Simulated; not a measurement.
From oxygen precipitated back to precipitate density N: diffusion-limited precipitation (Ham) of oxygen in silicon, with curvature and internal gettering. Computed by a small Python program. Command: `OMP_NUM_THREADS=1 python calculate.py 3012862 3012863 out.jsonl oxyprecip inv`. One thread of a shared host (Intel(R) Xeon(R) Processor @ 2.30GHz), about 0.03 s of CPU time with the checks.

N equal spheres grow from a supersaturated solution; each draws the steady flux of an isolated sphere, and the matrix concentration C falls as they grow.

Inputs (values chosen for the exercise, modelled on interstitial oxygen and iron in Czochralski silicon):
```
quantity                                 value    unit
oxygen concentration C0                6.8e+17  1/cm^3
solubility prefactor                   7.4e+22  1/cm^3
solubility energy                         1.52      eV
diffusion prefactor                        0.1  cm^2/s
diffusion energy                          2.54      eV
oxygen density in the precipitate C_p  4.6e+22  1/cm^3
interface energy gamma                     0.4   J/m^2
starting radius r0                        0.84      nm
temperature T                              875       C
time t                                      10       h
```

Constants: k_B = 8.617333262e-05 eV/K; k_B = 1.380649e-23 J/K.

Method:
- C* and D are prefactor x exp(-energy/(k_B T)); S = C0/C*; capillary length l = 2 gamma/(C_p k_B T); critical radius r_c = l/ln S (strain ignored).
- Temperatures in kelvin are T(C) + 273.15.
- dr/dt = D (C - C* exp(l/r))/(C_p r), C = C0 - (4 pi/3) N C_p (r^3 - r0^3), integrated adaptively (tolerance 1e-10); oxygen precipitated = C0 - C, its share of the excess = (C0 - C)/(C0 - C*).

Question. A run gave the result below. Find the precipitate density N, known to lie between 2.3e+11 and 4.6e+11 1/cm^3.

oxygen precipitated = 3.110026e+16 1/cm^3

Answer.

Each step takes the trial c = (a f_b - b f_a)/(f_b - f_a), f being the result less the target and a, b, c the logarithms of the listed values; c replaces end b, the old b replaces a if the sign of f changed, and otherwise f_a is halved.

Scan of the range:
```
precipitate density N (1/cm^3)  oxygen precipitated (1/cm^3)
2.30e+11                                         2.74483e+16
2.58e+11                                         3.06957e+16
2.90e+11                                         3.43827e+16
3.25e+11                                         3.83857e+16
3.65e+11                                         4.29232e+16
4.10e+11                                         4.79806e+16
4.60e+11                                         5.35419e+16
```

False position (Illinois rule, in the logarithm of the input) inside the bracket:
```
step        end a        end b        trial  oxygen precipitated (1/cm^3)
1     2.58000e+11  2.90000e+11  2.61331e+11                   3.10807e+16
2     2.90000e+11  2.61331e+11  2.61492e+11                   3.10993e+16
3     2.90000e+11  2.61492e+11  2.61507e+11                   3.11011e+16
4     2.61492e+11  2.61507e+11  2.61500e+11                   3.11003e+16
```

Oxygen precipitated rises at every point of a 13-point scan of the range (every second point is shown), so one value fits; it is bracketed by 2.58e11 and 2.90e11. Answer: precipitate density N = 2.615e11 1/cm^3.
